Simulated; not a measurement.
# Schottky barrier with interface states (Cowley-Sze model), image lowering and contact resistance, step by step

A worked calculation. Computed by a small Python program that keeps every step. Command: `OMP_NUM_THREADS=1 python calculate.py 3031021 3031022 out.jsonl pinning walk`. One thread of a shared host (Intel(R) Xeon(R) Processor @ 2.30GHz), about 0.01 s of CPU time with the checks. Intermediate numbers are printed to about 6 digits and carried at full precision; extremes and crossings named in words are read from the listed rows.

An n-type semiconductor under a metal. The barrier lies between the Schottky-Mott limit phi_M - chi and the Bardeen limit E_g - E_n, E_n being the neutrality level of the interface states; the space-charge term of the full Cowley-Sze expression is left out.

Inputs (values chosen for the exercise, with gap, mass and screening modelled on GaN): gap E_g = 3.49 eV; electron affinity chi = 4.09 eV; metal work function phi_M = 4.63 eV; neutrality level E_n above the valence band = 1.35 eV; interface-state density D = 8.2e+12 cm^-2 eV^-1; dipole layer thickness delta = 0.25 nm; dipole layer constant eps_i = 1; dielectric constant eps_s = 9.17; electron mass m_e = 0.205 m_0; valleys M_c = 1; donor density N = 4e+15 cm^-3; temperature T = 300 K; reverse bias V_r = 4 V.

Pinning factor from: interface states.

Constants: e = 1.602176634e-19 C; eps_0 = 8.8541878128e-12 F/m; k_B = 8.617333262e-05 eV/K; m_0 = 9.1093837015e-31 kg; k_B = 1.380649e-23 J/K; h = 6.62607015e-34 J s; hbar = 1.054571817e-34 J s.

## Pinning factor and barrier

S = 1/(1 + e^2 D delta/(eps_i eps_0)); for D per eV, e^2 D is the number e x D in SI units, with 1 cm^-2 = 1e4 m^-2. phi_B = S (phi_M - chi) + (1 - S)(E_g - E_n); the hole barrier is E_g - phi_B.

pinning factor S = 0.729421

Schottky-Mott barrier = 0.54 eV

Bardeen barrier = 2.14 eV

barrier phi_B = 0.972926 eV

hole barrier = 2.51707 eV

The contact is weakly pinned: the barrier follows the metal.

## Depletion layer and image lowering under reverse bias

N_c = 2 M_c (2 pi m_e k_B T/h^2)^(3/2); xi = E_c - E_F solves N = N_c F_1/2(-xi/k_B T) (bisection; full ionisation). F_1/2(eta) = (2/sqrt(pi)) int_0^infinity sqrt(x)/(1 + exp(x - eta)) dx, by the trapezoid rule in t = sqrt(x) with step 0.02 up to t = 12 (for eta < -12 by exp(eta) - exp(2 eta)/2^(3/2)). V_bi = phi_B - xi; W = sqrt(2 eps_s eps_0 (V_bi + V_r - k_B T/e)/(e N)); field at the metal E_m = e N W/(eps_s eps_0); image lowering sqrt(e E_m/(4 pi eps_s eps_0)).

N_c = 2.32918e+18 cm^-3

xi = 0.164583 eV

built-in voltage V_bi = 0.808343 V

depletion width W = 1100.82 nm

field E_m = 86889.7 V/cm

image lowering = 0.0369382 eV

## Thermionic current

A* = 4 pi e m_e M_c k_B^2/h^3 (a simple valley count); J_s = A* T^2 exp(-phi/k_B T). J_0 uses phi_B; the reverse current uses phi_B less the image lowering, times 1 - exp(-V_r/k_B T).

Richardson constant A* = 24.6355 A cm^-2 K^-2

J_0 = 1.00314e-10 A/cm^2

thermionic reverse current = 4.18695e-10 A/cm^2

Image lowering raises the reverse current by a factor 4.17.

## Tunnelling scale and contact resistivity

E_00 = (e hbar/2) sqrt(N/(m_e eps_s eps_0)), E_0 = E_00 coth(E_00/k_B T); scaling form of the contact resistivity rho_c = (k_B/(e A* T)) exp(phi_B/E_0), which is the thermionic result when E_00 << k_B T and keeps only the leading exponential of tunnelling when E_00 >> k_B T; image lowering is left out of it.

E_00 = 8.56438e-04 eV

E_00/k_B T = 0.0331285

E_0 = 0.0258615 eV

contact resistivity rho_c = 2.54187e+08 ohm cm^2

With the usual bounds 0.5 and 5 on E_00/k_B T the regime is thermionic emission; so large a rho_c means a blocking contact.

## Choosing the metal

The formulas are those given above.

Against work function:
```
phi_M (eV)  Schottky-Mott (eV)  phi_B (eV)  J_0 (A/cm^2)  rho_c (ohm cm^2)
4.09                      0.00     0.57904   4.15318e-04       6.17385e+01
4.32                      0.23     0.74681   6.30989e-07       4.05401e+04
4.55                      0.46     0.91457   9.58655e-10       2.66203e+07
4.78                      0.69     1.08234   1.45648e-12       1.74800e+10
5.00                      0.91     1.24281   2.93414e-15       8.65721e+12
5.23                      1.14     1.41058   4.45782e-18       5.68469e+15
5.46                      1.37     1.57835   6.77272e-21       3.73281e+18
5.69                      1.60     1.74611   1.02897e-23       2.45112e+21
```

A span of 1.60 eV in work function moves the barrier by 1.167 eV (slope S = 0.729) and rho_c by 19.6 decades. The barrier equals its Schottky-Mott value only at phi_M = chi + E_g - E_n = 6.23 eV, where the interface states are neutral (beyond the work function of any metal).

## Doping the contact

Regimes: thermionic below E_00/k_B T = 0.5, field emission above 5.

Against doping:
```
N (cm^-3)  1e10/sqrt(N)   E_00/k_B T  rho_c (ohm cm^2)                     regime
1.00e+16    1.00000e+02  5.23807e-02       2.49000e+08        thermionic emission
1.00e+17    3.16228e+01  1.65642e-01       1.83345e+08        thermionic emission
1.00e+18    1.00000e+01  5.23807e-01       1.15867e+07  thermionic-field emission
3.00e+18    5.77350e+00  9.07261e-01       1.08209e+05  thermionic-field emission
1.00e+19    3.16228e+00  1.65642e+00       1.74043e+01  thermionic-field emission
3.00e+19    1.82574e+00  2.86901e+00       5.33332e-03  thermionic-field emission
1.00e+20    1.00000e+00  5.23807e+00       1.53755e-05             field emission
3.00e+20    5.77350e-01  9.07261e+00       7.38253e-07             field emission
1.00e+21    3.16228e-01  1.65642e+01       1.13089e-07             field emission
```

Over the thermionic rows rho_c changes by a factor 1.4 only, and then it falls fast, by 15.3 decades in all; in field emission ln rho_c is linear in 1/sqrt(N). It stays above 1e-7 ohm cm^2 at every listed doping.

Checks made by the program: charge in the layer against the field (relative difference below 1e-10).
